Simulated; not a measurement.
Ellingham lines: oxide stability, oxygen pressures, gas ratios and reactions at interfaces: one step, computed by a small program.

dG = dH - T dS with constant dH and dS, pure solids at unit activity unless said otherwise, pressures in bar. The gas reaction is 2 H2 + O2 -> 2 H2O. Melting, changes of phase, lower oxides and carbides, which would bend or add lines, are left out.

Problem. Free energies and dissociation pressures. dG = dH - T dS; metal and oxide coexist at log10 p(O2) = dG/(R T ln 10).

Inputs (values chosen for the exercise, modelled on TiO2 (oxide 1) and SiO2 (oxide 2)):

| quantity | value | unit |
|---|---|---|
| dH of oxide 1 | -947.4 | kJ/mol O2 |
| dS of oxide 1 | -177 | J/(mol K) |
| dH of oxide 2 | -907 | kJ/mol O2 |
| dS of oxide 2 | -172 | J/(mol K) |
| temperature T | 1225 | K |

Reactions per mole of O2: Ti + O2 -> oxide 1; Si + O2 -> oxide 2.

Constants: R = 8.314462618 J/(mol K).

Give: dG of oxide 1; dG of oxide 2; log10 p(O2) of oxide 1; log10 p(O2) of oxide 2.

Solution.

dG of oxide 1 = -730.575 kJ/mol O2

dG of oxide 2 = -696.3 kJ/mol O2

log10 p(O2) of oxide 1 = -31.15

log10 p(O2) of oxide 2 = -29.69

Oxide 1 lies lower, so its metal takes oxygen from the other oxide. Such pressures are far below any vacuum and are set only by buffers.

Time and hardware: the run behind this took 0.01 s on one thread of Intel Xeon at 2.3 GHz. The host was shared, so the time is rough.
